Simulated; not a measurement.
# From final width sigma back to implant dose Q

Model: transient enhanced diffusion after implantation: plus-n interstitials, dissolving clusters and loss to the surface. Computed by a small Python program. Command: `OMP_NUM_THREADS=1 python calculate.py 3005463 3005464 out.jsonl ted inv`. One thread of a shared host (Intel(R) Xeon(R) Processor @ 2.30GHz), about 0.01 s of CPU time with the checks.

The implant leaves n Q interstitials in clusters at depth R_p. While clusters last they hold the free interstitials at a supersaturation S = C_I/C_I*; interstitials drain to the surface, and the part f_I of the dopant diffusion that uses interstitials speeds up in proportion to S.

Inputs (values chosen for the exercise, modelled on boron in silicon):
```
quantity,value,unit
dopant prefactor D0,0.912,cm^2/s
dopant activation energy E,3.49,eV
interstitial share f_I of the diffusion,1,-
prefactor of D_I C_I*,1.2e+26,1/(cm s)
activation energy of D_I C_I*,4.92,eV
prefactor S0 of the supersaturation,0.00015,-
energy E_S of the supersaturation,1.59,eV
interstitials kept per ion n,1,-
depth of the damage R_p,29,nm
surface recombination length L_s,4,nm
starting width of the dopant profile sigma_0,4.1,nm
anneal (peak) temperature T,1100,C
hold time t,4.3,s
```

Anneal: isothermal.

Constants: k_B = 8.617333262e-05 eV/K.

Method:
- D* = D0 exp(-E/(k_B T)); D_I C_I* = P0 exp(-E_I/(k_B T)); S = 1 + S0 exp(E_S/(k_B T)); flux to the surface J = D_I C_I* (S - 1)/(R_p + L_s); D/D* = f_I S + (1 - f_I)/S, taking vacancies as depleted to 1/S. 1 nm = 1e-7 cm.
- Temperatures in kelvin are T(C) + 273.15.
- Isothermal: T is constant for the time t. Integrate dN/dt = -J while N > 0 from N = n Q, and d(Dt)/dt = D* (D/D*) while N > 0, D* afterwards; sigma^2 = sigma_0^2 + 2 (Dt).

Task: A run gave the result below. Find the implant dose Q, known to lie between 2.7e+14 and 6e+14 1/cm^2.

final width sigma = 21.35218 nm

Result:

Each step takes the trial c = (a f_b - b f_a)/(f_b - f_a), f being the result less the target and a, b, c the logarithms of the listed values; c replaces end b, the old b replaces a if the sign of f changed, and otherwise f_a is halved.

Scan of the range:
```
implant dose Q (1/cm^2),final width sigma (nm)
2.70e+14,19.4552
3.08e+14,20.3046
3.52e+14,21.2458
4.02e+14,22.2670
4.60e+14,23.3959
5.25e+14,24.5996
6.00e+14,25.9191
```

False position (Illinois rule, in the logarithm of the input) inside the bracket:
```
step,end a,end b,trial,final width sigma (nm)
1,3.52000e+14,4.02000e+14,3.56905e+14,21.3481
2,4.02000e+14,3.56905e+14,3.57092e+14,21.3520
3,4.02000e+14,3.57092e+14,3.57107e+14,21.3523
4,3.57092e+14,3.57107e+14,3.57100e+14,21.3522
```

Final width sigma rises at every point of a 13-point scan of the range (every second point is shown), so one value fits; it is bracketed by 3.52e14 and 4.02e14. Answer: implant dose Q = 3.571e14 1/cm^2.

Caution: at doses this high heavy ions amorphise the silicon, boron forms immobile clusters with interstitials, and loops may form; each changes the number of interstitials released. Caution: a constant S is a simplification: real clusters ripen, so S falls during the anneal; extrinsic diffusion, dopant clustering and the effect of the surface on the dopant profile are ignored.
